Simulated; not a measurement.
# Leakage through a gate insulator: direct, Fowler-Nordheim, trap-assisted and Poole-Frenkel currents, step by step

A worked calculation. Computed by a small Python program that keeps every step. Command: `OMP_NUM_THREADS=1 python calculate.py 3027559 3027560 out.jsonl oxideleak walk`. One thread of a shared host (Intel(R) Xeon(R) Processor @ 2.30GHz), about 0.01 s of CPU time with the checks. Intermediate numbers are printed to about 6 digits and carried at full precision; extremes and crossings named in words are read from the listed rows.

Electrons enter from the cathode Fermi level at x = 0; the conduction band of the insulator lies phi_b - e F x above it, F = V/t. WKB exponents use a parabolic band with mass m.

Inputs (values chosen for the exercise, with an insulator like SiO2): thickness t = 3.7 nm; barrier phi_b = 3.01 eV; tunnelling mass m = 0.45 m_0; static constant eps_ox = 3.86; optical constant eps_opt = 2.21; voltage across the insulator V = 1.3 V; trap depth phi_t = 2.5 eV; trap density N_t = 1.1e+17 cm^-3; attempt rate nu_0 = 1e+13 1/s; activation of capture E_a = 0.06 eV; temperature T = 250 K.

Constants: hbar^2/(2 m_0) = 3.80998212 eV angstrom^2; e = 1.602176634e-19 C; hbar = 1.054571817e-34 J s; k_B = 8.617333262e-05 eV/K; eps_0 = 8.8541878128e-12 F/m.

## Field and tunnelling without traps

For a level a distance phi(x) below the band, the WKB exponent is 2 int kappa dx with kappa = sqrt(m phi/(hbar^2/2m_0)); for a linear barrier from phi_1 down to phi_2 = max(phi_1 - e F d, 0) it is G = (4/3) sqrt(m/(hbar^2/2m_0)) (phi_1^(3/2) - phi_2^(3/2))/(e F). J_tun = e^3 F^2/(16 pi^2 hbar m phi_b) x exp(-G) / [1 - sqrt(phi_2/phi_b)]^2 with the free-electron mass in the cathode (m in m_0), phi_2 = max(phi_b - e V, 0): direct tunnelling for e V < phi_b, Fowler-Nordheim above. Image forces, back-flow and the limit on supply are left out, so J_tun is overstated below about 0.5 V. Equivalent oxide thickness = 3.9 t/eps_ox.

field F = 3.51351 MV/cm

equivalent oxide thickness = 3.73834 nm

WKB exponent G = 38.9437

tunnelling current J_tun = 2.82980e-09 A/cm^2

The barrier is a trapezoid: direct tunnelling.

## One trap at several depths

A trap at depth x lies phi_t below the band. Capture: tunnel at the cathode Fermi level from 0 to x (G_in from phi_1 = phi_b), rate nu_0 exp(-G_in - E_c/k_B T) with E_c = E_a + max(phi_b - phi_t - e F x, 0), the last term being the height of the trap above the cathode Fermi level. Emission: tunnel from the trap level to the anode (G_out from phi_1 = phi_t over t - x), rate nu_0 exp(-G_out - E_a/k_B T). Re-emission to the cathode follows from detailed balance, rate_back = rate_in exp(dE/k_B T) with dE = phi_b - phi_t - e F x. Each trap passes R = rate_in rate_out/(rate_in + rate_back + rate_out) electrons per second; filling from the anode is left out. Depths: t times 0.08, 0.2, 0.32, 0.44, 0.56, 0.68, 0.8 and 0.92, rounded to 0.01 nm.

Rates:
```
x (nm)     G_in    G_out  E_c (eV)  rate in (1/s)  rate back (1/s)  rate out (1/s)      R (1/s)
0.30     3.5460  32.1009  0.464595    1.24217e+02      1.78012e+10     7.06624e-03  4.93083e-11
0.74     8.6311  28.5452  0.310000    1.00517e+03      1.10158e+08     2.47426e-01  2.25768e-06
1.18    13.5752  24.7958  0.155405    9.36550e+03      7.84909e+05     1.05144e+01  1.23976e-01
1.63    18.4815  20.7708  0.060000    5.80812e+03      3.16231e+02     5.88565e+02  5.09235e+02
2.07    23.1273  16.6576  0.060000    5.57665e+01      2.32195e-03     3.59867e+04  5.56803e+01
2.52    27.7186  12.2767  0.060000    5.65457e-01      1.52954e-08     2.87568e+06  5.65457e-01
2.96    32.0457   7.8294  0.060000    7.46767e-03      1.54474e-13     2.45587e+08  7.46767e-03
3.40    36.2061   3.2258  0.060000    1.16502e-04      1.84295e-18     2.45204e+10  1.16502e-04
```

The most effective of these traps sits at 1.63 nm, 44 % of the way; where rate back exceeds rate out, re-emission drains the trap, and elsewhere the slower forward step limits R; the best depth is near where rate in and rate out cross.

## Trap-assisted current

J_TAT = e N_t int_0^t R dx by the midpoint rule on 400 intervals; the most effective depth is the midpoint with the largest R, rounded to 0.01 nm.

trap-assisted current J_TAT = 4.45502e-07 A/cm^2

most effective depth = 1.74 nm

## Poole-Frenkel bound

Poole-Frenkel emission over the lowered barrier of a charged trap: lowering sqrt(e F/(pi eps_opt eps_0)); J_PF = e N_t^(2/3) nu_0 exp(-(phi_t - lowering)/k_B T), one sheet of traps emitting with supply unlimited (an upper bound).

barrier lowering = 0.956931 eV

Poole-Frenkel bound J_PF = 2.87564e-26 A/cm^2

Caution: the film is too thin for the Poole-Frenkel picture (the lowering is a large part of the whole drop, or the traps are further apart than the film is thick), so J_PF is only nominal.

## Total without and with traps

J = J_tun + J_TAT (the Poole-Frenkel bound is not added); the ratio J/J_tun is the excess that stress-made traps add.

total current J = 4.48331e-07 A/cm^2

J/J_tun = 158.432

## Against voltage

The formulas are those given above.

Currents:
```
V (V)  F (MV/cm)  J_tun (A/cm^2)  J_TAT (A/cm^2)  best depth (nm)
0.44      1.1892     1.00347e-10     2.01499e-13             1.80
0.90      2.4324     5.70557e-10     1.85810e-08             2.10
1.35      3.6486     3.48058e-09     4.86571e-07             1.73
1.80      4.8649     2.43147e-08     8.94955e-07             1.73
2.26      6.1081     2.14084e-07     1.66095e-06             1.71
2.71      7.3243     2.35889e-06     3.20732e-06             1.69
3.16      8.5405     5.63316e-05     6.86208e-06             1.66
3.62      9.7838     2.60047e-03     2.09983e-05             1.61
4.07     11.0000     4.91199e-02     9.75379e-05             0.67
```

The larger current changes between 0.44 and 0.9 V (to J_TAT) and between 2.71 and 3.16 V (to J_tun). Over the range J_tun grows by 8.7 decades and J_TAT by 8.7. The highest rows may lie beyond breakdown. Below about 0.5 V the formula for J_tun, which has no back-flow, overstates the current.

## Against thickness at fixed field

The formulas are those given above.

Currents:
```
t (nm)    V (V)  J_tun (A/cm^2)  J_TAT (A/cm^2)
1.2     0.42162     2.71066e+03     3.41171e-06
1.6     0.56216     1.89195e+01     1.80289e-05
2.2     0.77297     1.74176e-02     1.79973e-05
3.0     1.05405     3.07585e-06     7.48205e-06
4.0     1.40541     1.65749e-10     1.08752e-07
5.5     1.93243     4.97823e-16     1.01924e-10
7.5     2.63514     1.76680e-21     2.18124e-14
10.0    3.51351     3.70802e-23     3.37756e-18
```

Between the first rows J_tun falls by 5.39 decades per nm. J_TAT overtakes J_tun between 2.2 and 3 nm. Below about 0.5 V the formula for J_tun, which has no back-flow, overstates the current.

Checks made by the program: the WKB exponent by quadrature (relative difference below 1e-10); the integral with twice the points (relative difference 2e-08).
